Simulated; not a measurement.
# Changing the band bending towards depletion psi

Model: MOS capacitor with interface traps: C-V stretch-out, conductance peak and subthreshold swing. Computed by a small Python program. Command: `OMP_NUM_THREADS=1 python calculate.py 3026030 3026031 out.jsonl mostraps sweep`. One thread of a shared host (Intel(R) Xeon(R) Processor @ 2.30GHz), about 0.01 s of CPU time with the checks.

Energies at the interface are counted from the valence band. psi > 0 means bending towards depletion, so the surface potential is -psi. Boltzmann statistics, full ionisation, no quantum confinement. Traps are neutral when filled up to E_n, with a sharp (zero-temperature) occupation.

Inputs (values chosen for the exercise, modelled on silicon, with an insulator like HfO2):
```
quantity                           value         unit
gap E_g                             1.14           eV
electron mass m_e                  0.334          m_0
valleys M_c                            6            -
hole mass m_h                       0.83          m_0
dielectric constant eps_s           12.1            -
doping N                         4.9e+17        cm^-3
insulator constant eps_ox           21.7            -
insulator thickness t_ox              12           nm
work-function difference phi_ms     0.35            V
fixed charge N_f                 3.1e+10        cm^-2
trap density D_0                 1.2e+12  cm^-2 eV^-1
neutrality level E_n               0.687           eV
capture cross-section sigma        7e-16         cm^2
temperature T                        350            K
edge density D_1                 6.9e+12  cm^-2 eV^-1
tail width w                        0.11           eV
```

Substrate: n-type. Trap spectrum: U-shaped.

Constants: m_0 = 9.1093837015e-31 kg; k_B = 1.380649e-23 J/K; h = 6.62607015e-34 J s; k_B = 8.617333262e-05 eV/K; eps_0 = 8.8541878128e-12 F/m; e = 1.602176634e-19 C.

Method:
- N_c = 2 M_c (2 pi m_e k_B T/h^2)^(3/2) and N_v = 2 (2 pi m_h k_B T/h^2)^(3/2), masses in units of m_0.
- n_i = sqrt(N_c N_v) exp(-E_g/2 k_B T); E_F = E_g - k_B T ln(N_c/N); phi_B = (k_B T/e) ln(N/n_i); L_D = sqrt(eps_s eps_0 k_B T/(e^2 N)); C_ox = eps_ox eps_0/t_ox.
- With u = psi/k_B T and r = (n_i/N)^2: F = sqrt(exp(-u) + u - 1 + r (exp(u) - u - 1)); Q_s = +sign(u) sqrt(2) eps_s eps_0 (k_B T/e) F/L_D; C_s = (eps_s eps_0/(sqrt(2) L_D)) |1 - exp(-u) + r (exp(u) - 1)|/F; at high frequency, below strong inversion, the terms in r are dropped.
- D(E) = D_0 + D_1 [exp(-E/w) + exp(-(E_g - E)/w)].
- E_F at the interface is E_s = E_F - psi; Q_it = -e int from E_n to E_s of D(E) dE; C_it = e D(E_s) (per volt); V_G = phi_ms - psi - (Q_s + Q_it + e N_f)/C_ox.
- C_LF = [1/C_ox + 1/(C_s + C_it)]^-1; C_HF = [1/C_ox + 1/C_s(HF)]^-1; high-low estimate D = [(1/C_LF - 1/C_ox)^-1 - (1/C_HF - 1/C_ox)^-1]/e; stretch-out |dV_G/d psi| = 1 + (C_s + C_it)/C_ox; swing factor at this bending (the subthreshold swing when psi lies between phi_B and 2 phi_B) S = ln(10) (k_B T/e)(1 + (C_s(HF) + C_it)/C_ox).
- v = sqrt(3 k_B T/m) with the majority mass; surface density n_s = N exp(-psi/k_B T); tau = 1/(sigma v n_s); for a continuum of levels G_p/omega = C_it ln(1 + omega^2 tau^2)/(2 omega tau), which peaks at omega tau = 1.98, the frequency 1.98/(2 pi tau); potential fluctuations are left out.

One run for each value; columns: (1) band bending towards depletion psi (V); (2) peak frequency (Hz); (3) C_HF (microF/cm^2); (4) high-low estimate of D (cm^-2 eV^-1); (5) D(E_s) (cm^-2 eV^-1); (6) gate voltage V_G (V):
```
(1)          (2)      (3)         (4)         (5)       (6)
0.06  3.2273e+08  0.60036  2.4266e+12  2.4266e+12   0.28364
0.14  2.2745e+07  0.44276  1.7946e+12  1.7946e+12   0.14925
0.30  1.1298e+05  0.31668  1.3491e+12  1.3491e+12  -0.08310
0.38  7.9623e+03  0.28500  1.2893e+12  1.2893e+12  -0.19207
0.46  5.6116e+02  0.26167  1.2788e+12  1.2788e+12  -0.29875
0.55  2.8389e+01  0.24152  1.3197e+12  1.3197e+12  -0.41716
0.63  2.0008e+00  0.22721  1.4254e+12  1.4252e+12  -0.52179
0.71  1.4101e-01  0.21527  1.6586e+12  1.6550e+12  -0.62683
```

Give the missing row, band bending towards depletion psi (V) = 0.22.

Computed row; columns: (1) band bending towards depletion psi (V); (2) peak frequency (Hz); (3) C_HF (microF/cm^2); (4) high-low estimate of D (cm^-2 eV^-1); (5) D(E_s) (cm^-2 eV^-1); (6) gate voltage V_G (V):
```
(1)          (2)      (3)         (4)         (5)      (6)
0.22  1.6030e+06  0.36353  1.4914e+12  1.4914e+12  0.02964
```

Interpolating between the two neighbouring rows (the first column on a logarithmic scale, the others too where they are positive) misses most in gate voltage V_G (V), by 61 %. Over the rows, peak frequency (Hz) falls from 3.23e8 to 0.141 (exponent d ln y / d ln x -3.1 between the first rows and -22 between the last); C_HF (microF/cm^2) falls from 0.600 to 0.215 (exponent d ln y / d ln x -0.36 between the first rows and -0.45 between the last); high-low estimate of D (cm^-2 eV^-1) goes from 2.43e12 through a minimum among these rows, 1.28e12 at 0.460, to 1.66e12. The peak frequency falls by a decade for every 69 mV of bending, so a window of four decades probes about 0.28 eV of the gap at this temperature.

Caution (rows 0.460, 0.550, 0.630, 0.710): near and beyond midgap the traps also exchange with the minority band, so this majority-carrier time constant and peak do not apply.

Extremes, crossings and ranges named in words are read from the listed rows.
